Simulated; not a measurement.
Sublimation growth of silicon carbide: vapour species, transport through an inert gas, growth rate and heat balance: one step, computed by a small program. Command: `OMP_NUM_THREADS=1 python calculate.py 3121448 3121449 out.jsonl pvt walk`. One thread of a shared host (Intel(R) Xeon(R) Processor @ 2.30GHz), about 0.01 s of CPU time with the checks.

One-dimensional transport from source to seed; both surfaces are in equilibrium with SiC and carbon. Silicon is in excess in the vapour, so the carbon flux sets the growth. Molar volume of SiC 12.47 cm^3/mol; masses 28.09, 68.18 and 52.11 g/mol for Si, Si2C and SiC2.

Task: Transport and growth rate. log10(p_i/Pa) = A_i - B_i/T. D = D0 (T_m/273)^n (1e5/p) at the mean temperature T_m. Flux of species i: J_i = (p_source - p_seed)/(R_d + R_i), R_d = k_B T_m L/D, R_i = 2 sqrt(2 pi m_i k_B T_m)/alpha for the two surfaces. Growth rate = (J_Si2C + 2 J_SiC2) V_m/N_A. Excess silicon = (J_Si + 2 J_Si2C + J_SiC2)/(J_Si2C + 2 J_SiC2) - 1.

Inputs (values chosen for the exercise, of the order of those over SiC in contact with graphite):
```
quantity                         value    unit
A(Si)                            12.83       -
B(Si)                            27510       K
A(Si2C)                          14.85       -
B(Si2C)                          34140       K
A(SiC2)                          15.13       -
B(SiC2)                          34100       K
seed temperature T                2530       K
source less seed temperature        64       K
gap L                              5.4      cm
inert gas pressure p              1300      Pa
diffusivity at 273 K and 1e5 Pa   0.13  cm^2/s
temperature exponent of D         1.81       -
sticking coefficient alpha        0.43       -
boule length                       3.6      cm
```

Constants: k_B = 1.380649e-23 J/K; u = 1.6605390666e-27 kg; N_A = 6.02214076e+23 1/mol.

Give: D; R_d/R_i for SiC2; fluxes; growth rate; excess silicon per SiC grown; time for the boule at this rate.

Result:

D = 575.54 cm^2/s

R_d/R_i for SiC2 = 51.453

fluxes (1/(cm^2 s)): Si 2.2970e+17, Si2C 7.7093e+16, SiC2 1.5251e+17

growth rate = 0.28484 mm/h

excess silicon per SiC grown = 0.40379

time for the boule at this rate = 126.39 h

Diffusion through the gas limits the rate. These fluxes carry 0.40 silicon atoms per SiC beyond what growth needs; they must escape or react with the walls, and the source is left rich in carbon.
